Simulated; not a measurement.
Inputs raised by 10 %, one at a time: photoconductance decay in a wafer: bulk and surface recombination modes, and iron detection by pair splitting. Computed by a small Python program. Command: `OMP_NUM_THREADS=1 python calculate.py 3111153 3111154 out.jsonl pcd sens`. One thread of a shared host (Intel(R) Xeon(R) Processor @ 2.30GHz), about 0.05 s of CPU time with the checks.

Both faces of the wafer have the same S; injection is low and all coefficients are constant. x runs from -W/2 to W/2.

Inputs (values chosen for the exercise, modelled on p-type silicon):
```
quantity,value,unit
thickness W,775,micrometre
diffusivity D,20.8,cm^2/s
bulk lifetime tau_b without iron,11,microsecond
surface recombination velocity S,7400,cm/s
iron density [Fe],2.1e+12,1/cm^3
electron cross section of Fe_i,8.8e-15,cm^2
effective electron cross section of FeB,3.4e-16,cm^2
thermal velocity v_th,1.1e+07,cm/s
boron density N_A,2e+16,1/cm^3
storage temperature T,300,K
```

Constants: k_B = 8.617333262e-05 eV/K.

Method:
- Even modes cos(a x) obey b tan b = S W/(2 D) with b = a W/2, odd modes sin(a x) obey -b cot b = S W/(2 D); each decays at the rate 1/tau_b + D a^2.
- tau_eff is the decay time of the first mode. The surface time is 1/(D a^2) of that mode; shortcuts for it are W/(2 S), W^2/(pi^2 D) and their sum, whose error is sum/surface time - 1.
- Low-injection rates add: 1/tau = 1/tau_eff + v_th sigma [Fe], with sigma of FeB before and of Fe_i after the pairs are split; [Fe] = C (1/tau_after - 1/tau_before), C = 1/(v_th (sigma_i - sigma_FeB)); a 1 % change needs about [Fe] = 0.01 C/tau_eff. The value for FeB is an effective one that includes re-emission from its level.
- Association time tau_a = 5.7e5 (T/N_A) exp(0.66 eV/(k_B T)) s with T in K and N_A in 1/cm^3 (an empirical form); the unpaired share is exp(-t/tau_a).

Runs:
```
input moved,from,to,tau_eff (microsecond),lifetime after splitting (microsecond),drop of the lifetime (%),tau_a (min)
base run,-,-,8.2894,3.0872,60.332,17.431
thickness W (micrometre),775,852.5,8.6371,3.1342,61.251,17.431
bulk lifetime tau_b without iron (microsecond),11,12.1,8.8990,3.1680,61.912,17.431
iron density [Fe] (1/cm^3),2.1e+12,2.31e+12,8.2894,2.9049,62.447,17.431
electron cross section of Fe_i (cm^2),8.8e-15,9.68e-15,8.2894,2.9049,62.675,17.431
effective electron cross section of FeB (cm^2),3.4e-16,3.74e-16,8.2894,3.0872,60.090,17.431
boron density N_A (1/cm^3),2e+16,2.2e+16,8.2894,3.0872,60.332,15.847
storage temperature T (K),300,330,8.2894,3.0872,60.332,1.883
```

Exponents ln(y'/y) / ln(x'/x):
```
input,tau_eff,lifetime after splitting,drop of the lifetime,tau_a
thickness W,0.431,0.159,0.159,0.000
bulk lifetime tau_b without iron,0.745,0.271,0.271,0.000
iron density [Fe],0.000,-0.639,0.361,0.000
electron cross section of Fe_i,0.000,-0.639,0.400,0.000
effective electron cross section of FeB,0.000,0.000,-0.042,0.000
boron density N_A,0.000,0.000,0.000,-1.000
storage temperature T,0.000,0.000,0.000,-23.351
```

Among the inputs moved here: tau_eff answers most in size to bulk lifetime tau_b without iron (exponent +0.745), next to thickness W (+0.431); its exponent is below 0.0005 for iron density [Fe], electron cross section of Fe_i, effective electron cross section of FeB, boron density N_A, storage temperature T. lifetime after splitting answers most in size to electron cross section of Fe_i (exponent -0.639), and about equally to iron density [Fe] (-0.639); its exponent is below 0.0005 for effective electron cross section of FeB, boron density N_A, storage temperature T. drop of the lifetime answers most in size to electron cross section of Fe_i (exponent +0.400), next to iron density [Fe] (+0.361); its exponent is below 0.0005 for boron density N_A, storage temperature T. tau_a answers most in size to storage temperature T (exponent -23.351), next to boron density N_A (-1.000); its exponent is below 0.0005 for thickness W, bulk lifetime tau_b without iron, iron density [Fe], electron cross section of Fe_i, effective electron cross section of FeB. Its exponent -1.000 in boron density N_A: each boron atom is a sink.

Extremes, crossings and ranges named in words are read from the listed rows.
